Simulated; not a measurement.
Worked calculation: MOS capacitor with interface traps: C-V stretch-out, conductance peak and subthreshold swing. Computed by a small Python program that keeps every step. Command: `OMP_NUM_THREADS=1 python calculate.py 3023831 3023832 out.jsonl mostraps walk`. One thread of a shared host (Intel(R) Xeon(R) Processor @ 2.30GHz), about 0.01 s of CPU time with the checks. Intermediate numbers are printed to about 7 digits and carried at full precision; extremes and crossings named in words are read from the listed rows.

Energies at the interface are counted from the valence band. psi > 0 means bending towards depletion, so the surface potential is +psi. Boltzmann statistics, full ionisation, no quantum confinement. Traps are neutral when filled up to E_n, with a sharp (zero-temperature) occupation.

Inputs (values chosen for the exercise, modelled on GaAs, with an insulator like Si3N4):
```
quantity,value,unit
gap E_g,1.43,eV
electron mass m_e,0.0653,m_0
valleys M_c,1,-
hole mass m_h,0.517,m_0
dielectric constant eps_s,12.7,-
doping N,1.9e+15,cm^-3
insulator constant eps_ox,7.11,-
insulator thickness t_ox,2.2,nm
work-function difference phi_ms,-0.12,V
fixed charge N_f,3.9e+11,cm^-2
trap density D_0,7.7e+11,cm^-2 eV^-1
neutrality level E_n,0.503,eV
capture cross-section sigma,2e-16,cm^2
band bending towards depletion psi,0.76,V
temperature T,400,K
```

Substrate: p-type. Trap spectrum: flat.

Constants: m_0 = 9.1093837015e-31 kg; k_B = 1.380649e-23 J/K; h = 6.62607015e-34 J s; k_B = 8.617333262e-05 eV/K; eps_0 = 8.8541878128e-12 F/m; e = 1.602176634e-19 C.

## Substrate and insulator

N_c = 2 M_c (2 pi m_e k_B T/h^2)^(3/2) and N_v = 2 (2 pi m_h k_B T/h^2)^(3/2), masses in units of m_0. n_i = sqrt(N_c N_v) exp(-E_g/2 k_B T); E_F = k_B T ln(N_v/N); phi_B = (k_B T/e) ln(N/n_i); L_D = sqrt(eps_s eps_0 k_B T/(e^2 N)); C_ox = eps_ox eps_0/t_ox.

k_B T = 0.03446933 eV

n_i = 2.983180e+09 cm^-3

bulk E_F = 0.3078280 eV

phi_B = 0.4606611 V

Debye length L_D = 112.8394 nm

C_ox = 2.861513 microF/cm^2

effective density of states of the majority band = 1.436203e+19 cm^-3

## Charges at the given band bending

With u = psi/k_B T and r = (n_i/N)^2: F = sqrt(exp(-u) + u - 1 + r (exp(u) - u - 1)); Q_s = -sign(u) sqrt(2) eps_s eps_0 (k_B T/e) F/L_D; C_s = (eps_s eps_0/(sqrt(2) L_D)) |1 - exp(-u) + r (exp(u) - 1)|/F; at high frequency, below strong inversion, the terms in r are dropped. D(E) = D_0. E_F at the interface is E_s = E_F + psi; Q_it = -e int from E_n to E_s of D(E) dE; C_it = e D(E_s) (per volt); V_G = phi_ms + psi - (Q_s + Q_it + e N_f)/C_ox.

E_s = 1.067828 eV

Q_s = -0.02229189 microC/cm^2

C_s = 0.01549816 microF/cm^2

C_s at high frequency = 0.01535908 microF/cm^2

D(E_s) = 7.70e+11 cm^-2 eV^-1

Q_it = -0.06968148 microC/cm^2

C_it = 0.1233676 microF/cm^2

gate voltage V_G = 0.6503052 V

The traps hold negative charge because E_s lies above E_n.

## Capacitances, high-low extraction and swing

C_LF = [1/C_ox + 1/(C_s + C_it)]^-1; C_HF = [1/C_ox + 1/C_s(HF)]^-1; high-low estimate D = [(1/C_LF - 1/C_ox)^-1 - (1/C_HF - 1/C_ox)^-1]/e; stretch-out |dV_G/d psi| = 1 + (C_s + C_it)/C_ox; swing factor at this bending (the subthreshold swing when psi lies between phi_B and 2 phi_B) S = ln(10) (k_B T/e)(1 + (C_s(HF) + C_it)/C_ox).

C_LF = 0.1324387 microF/cm^2

C_HF = 0.01527709 microF/cm^2

high-low estimate of D = 7.708681e+11 cm^-2 eV^-1

stretch-out = 1.048529

swing factor S = 83.21638 mV/decade

The traps add 3.42 mV/decade to the swing, whose thermal limit is 79.4.

## Conductance peak

v = sqrt(3 k_B T/m) with the majority mass; surface density n_s = N exp(-psi/k_B T); tau = 1/(sigma v n_s); for a continuum of levels G_p/omega = C_it ln(1 + omega^2 tau^2)/(2 omega tau), which peaks at omega tau = 1.98, the frequency 1.98/(2 pi tau); potential fluctuations are left out.

v = 1.875610e+07 cm/s

n_s = 504864.7 cm^-3

trap time constant = 528.0225 s

peak frequency = 5.968056e-04 Hz

peak of G_p/omega = 0.04963957 microF/cm^2

Caution: near and beyond midgap the traps also exchange with the minority band, so this majority-carrier time constant and peak do not apply.

## The C-V curve with and without traps

C/C_ox = 1/(1 + C_ox/(C_s + C_it)) at low frequency; without traps C_it = Q_it = 0; the high-frequency column uses C_s(HF) alone.

Along the curve:
```
psi (V),E_s (eV),V_G (V),"V_G, no traps (V)",C_LF/C_ox,"C_LF/C_ox, no traps",C_HF/C_ox,D (cm^-2 eV^-1)
-0.0862,0.221628,-0.2451718,-2.330411e-01,0.1201821,0.08549367,0.08549367,7.70e+11
0.0172,0.325028,-0.1317561,-1.240833e-01,0.0678668,0.02883894,0.02883894,7.70e+11
0.1380,0.445828,-0.0033501,-8.852584e-04,0.0539443,0.01371671,0.01371671,7.70e+11
0.2690,0.576828,0.1347749,1.315920e-01,0.0499256,0.00934821,0.00934821,7.70e+11
0.3990,0.706828,0.2714720,2.626844e-01,0.0482400,0.00751537,0.00751536,7.70e+11
0.5300,0.837828,0.4090357,3.946004e-01,0.0472629,0.00645291,0.00645284,7.70e+11
0.6600,0.967828,0.5454357,5.253957e-01,0.0466168,0.00575021,0.00574738,7.70e+11
0.7910,1.098828,0.6828088,6.571210e-01,0.0462440,0.00534471,0.00522887,7.70e+11
0.9210,1.228828,0.8192298,7.879374e-01,0.0499697,0.00939612,0.00483222,7.70e+11
```

The same range of bending takes 1.064 V with traps and 1.021 V without: a stretch-out of 4.3 %. The minimum of C_LF/C_ox among these rows rises from 0.005 to 0.046. Fixed charge shifts both curves rigidly by -0.022 V, while the shift from trap charge changes sign where E_s passes E_n.

Checks made by the program: C_s against a finite difference of Q_s (relative difference 1e-10); C_it against a finite difference of Q_it (relative difference below 1e-10).
